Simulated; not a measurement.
Worked calculation: Schottky barriers and band offsets from neutrality levels. Values are carried at full precision from step to step, so a last printed digit may differ when a step is redone from the rounded ones.

Pinning factor S = 1/(1 + 0.1 (eps - 1)^2); depth of the neutrality level below vacuum PhiN = chi + Eg - EN. Barrier for electrons phi_n = S (WM - PhiN) + (PhiN - chi), for holes phi_p = Eg - phi_n; effective work function PhiN + S (WM - PhiN).

Constants: e^2/(4 pi eps0) = 14.39964547 eV angstrom.

Values chosen for the exercise:
```
symbol  value  unit      meaning
Eg1     1.42   eV        gap of material 1, near GaAs
chi1    3.98   eV        its electron affinity
eps1    11.32            its optical dielectric constant
EN1     0.53   eV        its neutrality level above the valence top
WM      4.64   eV        work function of a metal
Eg2     5.84   eV        gap of material 2, near HfO2
chi2    2.45   eV        its electron affinity
eps2    4.01             its optical dielectric constant
EN2     3.87   eV        its neutrality level above the valence top
dl      1.9    angstrom  width of the interface dipole layer
ei      1.5              its dielectric constant
```

## Barrier of a metal contact

Compare with the Schottky-Mott value WM - chi (S = 1) and full pinning (S = 0).

S = 0.0858
PhiN = 4.870 eV
phi_n = 0.870 eV
phi_p = 0.550 eV
phi_n for S = 1 and S = 0 (eV): 0.660  0.890

The barrier lies 9 % of the way from the pinned to the Schottky-Mott value.

## Band offsets of two materials

Offset of the conduction edges, dEc = Ec(2) - Ec(1) = (chi1 - PhiN1) - (chi2 - PhiN2) + S (PhiN1 - PhiN2), PhiN = chi + Eg - EN, S = 1/(1 + 0.1 (eps - 1)^2) of the material with the wider gap; dEv = Ev(1) - Ev(2) = Eg2 - Eg1 - dEc.

Compare with the affinity rule (S = 1) and aligned neutrality levels (S = 0).

PhiN1, PhiN2 (eV): 4.870  4.420

S = 0.5247
dEc = 1.316 eV
dEv = 3.104 eV
dEc for S = 1 and S = 0 (eV): 1.530  1.080

As a gate insulator on material 1, material 2 should offer 1 eV at each edge; it does at both (smaller barrier 1.32 eV, for electrons).

## The density of gap states that S implies

S and PhiN are those of material 1, from the metal contact. In the picture of a dipole layer, S = 1/(1 + 4 pi (e^2/4 pi eps0) D dl/ei) with D states per area and energy. The charge in the gap states is D (WM - PhiN) S electrons missing per area, and the dipole step is (1 - S)(WM - PhiN). 1 angstrom^-2 = 1e16 cm^-2.

D = 4.647e+14 1/(cm^2 eV)
electrons missing from the gap states (negative: in excess) = -9.17e+12 cm^-2
dipole step = -0.210 eV

A surface holds about 1e15 atoms per cm^2, so 0.9 % of an electron per atom makes this step.

## Checks

- Offset for S = 1 against the difference of the affinities (eV): both 1.530.

(a small program, `OMP_NUM_THREADS=1 python calculate.py 1880079 1880080 out.jsonl`, Intel(R) Xeon(R) Processor @ 2.30GHz, 1 thread, shared host, about 0.01 s.)

The run behind this needed under 0.01 s of wall time on one thread of Intel Xeon at 2.3 GHz. The machine was shared, so the time is rough.
